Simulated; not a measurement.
# Charge stability of a double quantum dot, constant-interaction model with a charge sensor: across the interdot transition

Capacitance matrix C = [[C1, -Cm], [-Cm, C2]], C1 = G1 + X1 + Cm + L1, C2 = G2 + X2 + Cm + L2. Gate charges n1 = (G1 V1 + X1 V2)/q, n2 = (X2 V1 + G2 V2)/q. The state (N1, N2) has U = (1/2) d^T E d with d = (N1 - n1, N2 - n2) and E = q^2 C^(-1). Leads at 0 V; no tunnel coupling, spin or level spacing. The sensor reads s1 <N1> + s2 <N2>.

The gate charges are n1 = 0.5000 + x, n2 = 0.5000 - x, a line through the middle of the (1,0)-(0,1) boundary. The detuning is U(0,1) - U(1,0); thermal means over all states within two electrons.

Values chosen for this exercise: gate 1 to dot 1 G1 = 1.8 aF; gate 2 to dot 2 G2 = 1.3 aF; gate 2 to dot 1 X1 = 0.28 aF; gate 1 to dot 2 X2 = 0.094 aF; between the dots Cm = 1.7 aF; dot 1 to leads and ground L1 = 9.1 aF; dot 2 to leads and ground L2 = 8.1 aF; sensor weight of dot 1 s1 = 0.73; sensor weight of dot 2 s2 = 0.17; temperature T = 1.6 K.

Constants: q = 1.602176634e-19 C, kB = 1.380649e-23 J/K, Vt = kB T/q. Results are converted to the units shown.

Across the interdot transition:
```
x        detuning (meV)       <N1>       <N2>   sensor
-0.035         -0.82053  0.0026555    0.99737  0.17149
-0.026         -0.60954   0.011998    0.98804  0.17672
-0.018         -0.42199   0.044960    0.95509  0.19519
-0.0088        -0.20631    0.18323    0.81682  0.27261
0               0.00000    0.50000    0.50000  0.45000
0.0088          0.20631    0.81677    0.18318  0.62739
0.018           0.42199    0.95504   0.044913  0.70481
0.026           0.60954    0.98800   0.011962  0.72328
0.035           0.82053    0.99734  0.0026325  0.72851
```

What does the table show?

<N1> rises from 0.00266 to 0.997 while <N2> falls from 0.997 to 0.00263; their sum stays within 4.8e-5 of 1. The detuning moves by EC1 + EC2 - 2 ECm = 23.4 meV for each unit of x, and the step is a Fermi function of width kB T = 0.138 meV, which makes it a thermometer once the lever arms are known.

Numbers from a small program (`OMP_NUM_THREADS=1 python calculate.py 2470041 2470042 out.jsonl`; about 0.01 s on one thread of a shared Intel Xeon 2.30GHz).
